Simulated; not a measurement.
From one set of inputs to another, one input at a time: X-ray photoelectron analysis of a thin oxide on a semiconductor: attenuation lengths, thickness, angle series and band offsets. Computed by a small Python program. Command: `OMP_NUM_THREADS=1 python calculate.py 3112104 3112105 out.jsonl xps ladder`. One thread of a shared host (Intel(R) Xeon(R) Processor @ 2.30GHz), about 0.01 s of CPU time with the checks.

The same element is seen in the oxide and in the substrate, at nearly the same kinetic energy; films are flat and uniform, and the work function is ignored.

The inputs printed are set A. Set A is modelled on SiO2 on silicon; the values taken over come from a set modelled on SiO2 on 4H-SiC. Inputs not listed in the table keep their values of set A, so the rows need not describe a real material.

Inputs (values chosen for the exercise, modelled on SiO2 on silicon):
```
quantity                                          value     unit
photon energy                                      2000       eV
binding energy of the core level                   99.4       eV
oxide density                                      2.26   g/cm^3
oxide formula mass                                60.08    g/mol
valence electrons per oxide formula                  16        -
oxide gap                                          8.89       eV
substrate density                                  2.33   g/cm^3
substrate formula mass                            28.09    g/mol
valence electrons per substrate formula               4        -
substrate gap                                      1.12       eV
oxide thickness d                                   7.5       nm
emission angle from the normal                       55  degrees
attenuation length over inelastic mean free path   0.87        -
carbon overlayer                                  0.042       nm
valence band offset used to make the data          4.39       eV
core level less valence band top, substrate       98.74       eV
core level less valence band top, thick oxide     98.19       eV
field in the oxide                                 0.99    MV/cm
```

Method:
- TPP-2M: lambda = E/(E_p^2 [b ln(c E) - C/E + D/E^2]) in angstrom, E_p = 28.8 sqrt(N_v rho/M), b = -0.10 + 0.944/sqrt(E_p^2 + E_g^2) + 0.069 rho^0.1, c = 0.191/sqrt(rho), U = N_v rho/M, C = 1.97 - 0.91 U, D = 53.4 - 20.8 U, with E = photon energy less binding energy in eV.
- Attenuation length L = factor x lambda.
- R_0 = (rho_o/M_o) L_o/((rho_s/M_s) L_s); peak ratio R = I_ox/I_sub = R_0 [exp(d/(L_o cos theta)) - 1]; hence d = L_o cos theta ln(1 + R/R_0). A carbon layer weakens both peaks alike, by exp(-d_C/(L_o cos theta)) if its L is taken equal to L_o. This R_0 leaves out intrinsic losses from the substrate peak, so calibrated values can be larger.
- Valence band offset = (E_core - E_v)(substrate) - (E_core - E_v)(oxide) + (core level separation at the interface, oxide less substrate). The separation is made here from the given offset; a uniform field F that raises the binding energy towards the surface shifts the oxide peak by e F <z>, <z> = d/(1 - exp(-x)) - d/x, x = d/(L_o cos theta), being the mean distance from the interface. Conduction band offset = oxide gap - substrate gap - valence band offset.

Each row keeps all changes above it:
```
input moved                                       from    to  L in the oxide (nm)      R_0  apparent valence band offset (eV)
set A                                                -     -               4.3168  0.56527                             4.9251
oxide thickness d (nm)                             7.5   2.2               4.3168  0.56527                             4.5148
oxide gap (eV)                                    8.89  8.84               4.3076  0.56405                             4.5149
emission angle from the normal (degrees)            55     0               4.3076  0.56405                             4.5081
field in the oxide (MV/cm)                        0.99   1.2               4.3076  0.56405                             4.5332
attenuation length over inelastic mean free path  0.87  0.94               4.6541  0.56405                             4.5324
oxide density (g/cm^3)                            2.26  2.23               4.6687  0.55831                             4.5323
```

Which inputs carry the difference?

L in the oxide goes from 4.32 to 4.67, a factor 1.08 in all. The largest single move comes from attenuation length over inelastic mean free path (a factor 1.08). R_0 goes from 0.565 to 0.558, a factor 0.9877 in all. The largest single move comes from oxide density (a factor 0.9898). Apparent valence band offset goes from 4.93 to 4.53, a factor 0.920 in all. The largest single move comes from oxide thickness d (a factor 0.917). The single moves hold for this order of the switches; the total does not depend on the order.

Extremes, crossings and ranges named in words are read from the listed rows.
